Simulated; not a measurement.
Pariser-Parr-Pople SCF with singles CI, for the molecule O=Cc1ccc[cH+]cc1 (SMILES; centres numbered as the heavy atoms are written), step by step. Computed by a small Python program that keeps every step. Settings: charge = 1, gamma = Ohno, start = huckel, damping = 0, iteration cap = 70, excitations kept = 4. Command: `OMP_NUM_THREADS=1 python calculate.py 28448 28449 out.jsonl` (the two numbers bound the seeds that draw the settings). One thread of a shared host (Intel(R) Xeon(R) Processor @ 2.60GHz), about 0.01 s of CPU time with the checks. Later iterations appear only in the table of the cycle.

## PPP integrals

Centres (angstrom, eV; a flat drawing with bonds scaled to 1.40 angstrom):
```
centre,x,y,core charge z,W,gamma_rr
1O,-3.123000,0.451000,1,17.700000,15.200000
2C,-2.191000,-0.593000,1,11.160000,11.130000
3C,-0.820000,-0.308000,1,11.160000,11.130000
4C,0.031000,-1.419000,1,11.160000,11.130000
5C,1.431000,-1.446000,1,11.160000,11.130000
6C,2.325000,-0.369000,1,11.160000,11.130000
7C,2.040000,1.002000,1,11.160000,11.130000
8C,0.790000,1.633000,1,11.160000,11.130000
9C,-0.483000,1.050000,1,11.160000,11.130000
```

Resonance integrals (eV):
```
i,j,beta
1,2,-2.510000
2,3,-2.390000
3,4,-2.390000
4,5,-2.390000
5,6,-2.390000
6,7,-2.390000
7,8,-2.390000
8,9,-2.390000
9,3,-2.390000
```

Ohno: gamma = 14.399645/sqrt(R^2 + a^2), a = 2 x 14.399645/(gamma_rr + gamma_ss); H_rr = -W_r - sum_(s != r) z_s gamma_rs; H_rs = beta for bonds.

repulsion gamma_rs (eV), lower triangle:
```
,1O,2C,3C,4C,5C,6C,7C,8C,9C
1O,15.200000
2C,8.106952,11.130000
3C,5.413152,7.552962,11.130000
4C,3.763282,5.331960,7.555399,11.130000
5C,2.849662,3.655117,5.079664,7.553104,11.130000
6C,2.563633,3.061796,4.233618,5.078751,7.554730,11.130000
7C,2.713702,3.061730,4.233444,4.233147,5.079178,7.552962,11.130000
8C,3.403016,3.655713,5.080443,4.234343,4.234282,5.078974,7.553175,11.130000
9C,4.931859,5.333001,7.556219,5.080261,4.233862,4.232945,5.077836,7.553428,11.130000
```

core matrix H (eV), lower triangle:
```
,1O,2C,3C,4C,5C,6C,7C,8C,9C
1O,-51.445258
2C,-2.510000,-50.919230
3C,0.000000,-2.390000,-57.864901
4C,0.000000,0.000000,-2.390000,-53.990247
5C,0.000000,0.000000,0.000000,-2.390000,-51.399599
6C,0.000000,0.000000,0.000000,0.000000,-2.390000,-50.517409
7C,0.000000,0.000000,0.000000,0.000000,0.000000,-2.390000,-50.665173
8C,0.000000,0.000000,0.000000,0.000000,0.000000,0.000000,-2.390000,-51.953373
9C,0.000000,0.000000,-2.390000,0.000000,0.000000,0.000000,0.000000,-2.390000,-55.159411
```

## Starting guess

pi electrons, sum of z_r less the charge = 8

Orbitals of the Hueckel matrix of the beta values.

P at the start, lower triangle:
```
,1O,2C,3C,4C,5C,6C,7C,8C,9C
1O,0.908787
2C,0.898998,1.007800
3C,0.103985,0.420996,0.878442
4C,-0.228432,-0.010076,0.581463,0.863166
5C,-0.114567,-0.079435,0.139230,0.664640,0.871531
6C,0.145009,0.028987,-0.202738,0.147595,0.627288,0.867789
7C,0.145009,0.028987,-0.202738,-0.240090,0.143853,0.652640,0.867789
8C,-0.114567,-0.079435,0.139230,-0.206480,-0.214737,0.143853,0.627288,0.871531
9C,-0.228432,-0.010076,0.581463,0.164583,-0.206480,-0.240090,0.147595,0.664640,0.863166
```

## Iteration 1: Fock matrix

F_rr = H_rr + P_rr gamma_rr / 2 + sum_(s != r) P_ss gamma_rs; F_rs = H_rs - P_rs gamma_rs / 2; E = tr P (H + F) / 2 + core repulsion sum_(r<s) z_r z_s gamma_rs.

F (eV), lower triangle:
```
,1O,2C,3C,4C,5C,6C,7C,8C,9C
1O,-14.078788
2C,-6.154069,-10.417320
3C,-0.281442,-3.979883,-11.198792
4C,0.429828,0.026862,-4.586592,-11.017184
5C,0.163238,0.145172,-0.353621,-4.900047,-10.985998
6C,-0.185875,-0.044377,0.429157,-0.374799,-4.759494,-10.951126
7C,-0.196756,-0.044376,0.429139,0.508167,-0.365327,-4.854683,-10.964522
8C,0.194936,0.145195,-0.353676,0.437153,0.454629,-0.365313,-4.759007,-11.036439
9C,0.563298,0.026867,-4.586831,-0.418061,0.437103,0.508143,-0.374732,-4.900154,-11.123698
```

pi energy = -115.686868 eV

## Iteration 1: orbitals and new P

Diagonalise F (the basis is taken as orthonormal) and form P = 2 sum c c over the lowest orbitals.

orbital energies (eV): -20.853030  -19.364756  -17.724231  -17.274599  -8.409271  -7.504163  -5.244425  -2.996046  -2.403347

P after iteration 1, lower triangle:
```
,1O,2C,3C,4C,5C,6C,7C,8C,9C
1O,1.235261
2C,0.900588,0.751400
3C,0.083089,0.347204,0.882075
4C,-0.198368,0.046752,0.599364,0.846253
5C,-0.087496,-0.034760,0.148279,0.654652,0.861288
6C,0.115628,-0.017281,-0.215723,0.163677,0.632294,0.852849
7C,0.120081,-0.011422,-0.218216,-0.224155,0.156084,0.645250,0.855978
8C,-0.086100,-0.026813,0.144999,-0.223839,-0.220676,0.158269,0.633249,0.860246
9C,-0.210907,0.045244,0.601860,0.140997,-0.220191,-0.223961,0.158522,0.653036,0.854650
```

## Iteration 2: Fock matrix

As before.

F (eV), lower triangle:
```
,1O,2C,3C,4C,5C,6C,7C,8C,9C
1O,-13.900130
2C,-6.160512,-9.466230
3C,-0.224886,-3.701210,-11.762645
4C,0.373258,-0.124641,-4.654218,-11.516644
5C,0.124667,0.063526,-0.376604,-4.862326,-11.415816
6C,-0.148214,0.026455,0.456644,-0.415638,-4.778405,-11.312818
7C,-0.162933,0.017485,0.461902,0.474440,-0.396389,-4.826776,-11.278880
8C,0.146500,0.049010,-0.368330,0.473906,0.467201,-0.401922,-4.781521,-11.251509
9C,0.520082,-0.120642,-4.663894,-0.358151,0.466129,0.474008,-0.402475,-4.856332,-11.238636
```

pi energy = -116.512826 eV

## Iteration 2: orbitals and new P

As before.

orbital energies (eV): -21.138361  -19.227678  -18.055805  -17.379462  -8.426592  -7.865778  -5.031883  -3.366005  -2.651746

P after iteration 2, lower triangle:
```
,1O,2C,3C,4C,5C,6C,7C,8C,9C
1O,1.301774
2C,0.892887,0.692561
3C,0.074811,0.318862,0.905696
4C,-0.182327,0.050409,0.610072,0.850955
5C,-0.075147,-0.028262,0.138067,0.651054,0.861740
6C,0.104294,-0.020264,-0.224020,0.165185,0.635925,0.848355
7C,0.105570,-0.012675,-0.216288,-0.221307,0.159405,0.640754,0.850807
8C,-0.079023,-0.016781,0.151463,-0.229158,-0.221712,0.164340,0.637139,0.852678
9C,-0.197312,0.048671,0.610476,0.131020,-0.229212,-0.215106,0.169575,0.643588,0.835434
```

## Convergence

Stop when output and input P, before any damping, agree to 1e-7.

Course of the cycle:
```
iteration,E (eV),largest |P(out) - P(in)|
1,-115.68686788,3.26e-01
2,-116.51282618,6.65e-02
3,-116.57417267,2.01e-02
4,-116.58324929,7.11e-03
5,-116.58522216,4.03e-03
6,-116.58582278,2.44e-03
7,-116.58605315,1.56e-03
8,-116.58615251,1.03e-03
9,-116.58619758,6.86e-04
10,-116.58621843,4.63e-04
11,-116.58622816,3.14e-04
...,...,...
23,-116.58623673,3.34e-06
24,-116.58623673,2.29e-06
25,-116.58623673,1.57e-06
26,-116.58623673,1.07e-06
27,-116.58623673,7.36e-07
28,-116.58623673,5.04e-07
29,-116.58623673,3.46e-07
30,-116.58623673,2.37e-07
31,-116.58623673,1.62e-07
32,-116.58623673,1.11e-07
33,-116.58623673,7.63e-08
```

Converged in 33 iterations.

## Converged orbitals

Charges are z - P_rr.

orbital energies (eV): -21.204014  -19.167798  -18.140011  -17.341743  -8.434588  -7.965913  -4.960198  -3.491493  -2.670390

coefficients:
```
,MO1,MO2,MO3,MO4,MO5,MO6,MO7,MO8,MO9
1O,0.156428,0.463425,-0.012865,0.654116,-0.292398,0.020063,-0.421360,0.015969,0.262746
2C,0.222402,0.413382,-0.020317,0.333863,0.193711,-0.003359,0.589154,-0.025216,-0.531509
3C,0.478204,0.365135,-0.026168,-0.325231,0.484479,-0.030720,0.073818,0.013349,0.538746
4C,0.396422,0.101696,0.409455,-0.290245,-0.229278,-0.510698,-0.297888,-0.232925,-0.352476
5C,0.340539,-0.209834,0.522435,0.027004,-0.396893,0.276064,0.348305,0.415653,0.196254
6C,0.306192,-0.423804,0.235238,0.305490,0.360524,0.381280,-0.171298,-0.519881,-0.054821
7C,0.300148,-0.432704,-0.232344,0.303504,0.283189,-0.447725,-0.131835,0.522233,-0.076289
8C,0.322005,-0.233479,-0.521258,0.022774,-0.447819,-0.181145,0.335943,-0.419537,0.217596
9C,0.369787,0.072814,-0.420851,-0.289765,-0.146467,0.531952,-0.316653,0.229988,-0.373212
```

pi charges: 1O -0.334532, 2C 0.335550, 3C 0.063076, 4C 0.161224, 5C 0.132671, 6C 0.155952, 7C 0.153161, 8C 0.139144, 9C 0.193754

## Singles CI, singlets

Over the 4 single excitations with the smallest orbital gaps: A = (e_a - e_i) delta + 2 (ia|jb) - (ij|ab), with (pq|rs) = sum c_mp c_mq gamma_mn c_nr c_ns. f = 2/3 w |mu|^2 in atomic units, mu = sqrt2 sum c_ia sum_m c_mi c_ma R_m.

singlet CI matrix (eV), lower triangle:
```
,4>5,4>6,3>5,3>6
4>5,4.906687
4>6,0.088192,5.305970
3>5,-0.088299,-0.855442,5.322018
3>6,0.810294,-0.007116,-0.006640,5.569372
```

singlet excitation energies (eV): 4.356327  4.458809  6.068636  6.220275

oscillator strengths: 0.101790  0.017831  1.292292  1.288798

## Singles CI, triplets

Over the 4 single excitations with the smallest orbital gaps: A = (e_a - e_i) delta - (ij|ab), with (pq|rs) = sum c_mp c_mq gamma_mn c_nr c_ns.

triplet CI matrix (eV), lower triangle:
```
,4>5,4>6,3>5,3>6
4>5,3.426248
4>6,0.052249,4.358073
3>5,-0.026422,0.046637,3.643546
3>6,0.046637,-0.033278,-0.010201,3.767515
```

triplet excitation energies (eV): 3.413302  3.642934  3.773682  4.365465
